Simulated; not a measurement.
# Worked calculation: interface traps by the conductance method, one level

Computed by a small program: `OMP_NUM_THREADS=1 python calculate.py 2030071 2030072 out.jsonl`, one thread of a shared Intel Xeon 2.30GHz, about 0.01 s for the whole run. Printed values are rounded.

MOS capacitor on an n-type substrate; psi is the band bending, negative in depletion; only majority carriers are counted. The traps exchange electrons with the conduction band; their admittance lies in parallel with Cd, and that pair in series with Cox and Rs. w = 2 pi f.

Inputs (values chosen for the exercise); band and dielectric values close to those of gallium arsenide:
- T = 350 K (temperature)
- eps_r = 12.7 (relative permittivity)
- Nd = 3.1e16 cm^-3 (donor density)
- EOT = 3 nm (equivalent oxide thickness)
- ps = -0.392 V (band bending psi)
- sn = 2.7e-17 cm^2 (capture cross-section for electrons)
- vth = 5e7 cm/s (thermal velocity)
- Nt = 2.9e11 cm^-2 (density of the level)
- Rs = 0 ohm cm^2 (series resistance times area)
- ft = 0.29 (occupation of the level at this bias)
- f = 300 Hz (signal frequency)

Constants: q = 1.602176634e-19 C, kB = 1.380649e-23 J/K, Vt = kB T/q, eps0 = 8.8541878128e-14 F/cm where lengths are in cm. Results are converted to the units shown.

## Capacitances and time constant

Cox = 3.9 eps0/EOT, LD = sqrt(eps0 eps_r Vt/(q Nd)), u = psi/Vt, Cd = (eps0 eps_r/(sqrt(2) LD)) |exp(u) - 1|/sqrt(exp(u) - u - 1); ns = Nd exp(u); tau = ft/(sn vth ns), Cit = q Nt ft (1 - ft)/Vt.

Cox = 1151.04 nF/cm^2
Cd = 87.8493 nF/cm^2
ns = 7.02765e10 cm^-3
tau = 0.00305671 s
Cit = 317.193 nF/cm^2

## Parallel conductance and capacitance

With x = w tau: Gp/w = Cit x/(1 + x^2), Cp = Cd + Cit/(1 + x^2).

x = 5.76176
Gp/w = 53.4416 nF/cm^2
Cp = 97.1245 nF/cm^2

The peak of Gp/w lies at x = 1 with the height 0.5 Cit; this frequency gives 0.168 Cit.

## What the bridge reads

Z = Rs + 1/(i w Cox) + 1/(Gp + i w Cp); the bridge reads 1/Z = Gm + i w Cm.

Cm = 91.5093 nF/cm^2
Gm/w = 45.3651 nF/cm^2

## Extraction from the readings

Ignoring Rs: Gp/w = w Cox^2 Gm/[Gm^2 + w^2 (Cox - Cm)^2].

extracted Gp/w = 53.4416 nF/cm^2

With Rs = 0 this returns Gp/w exactly.
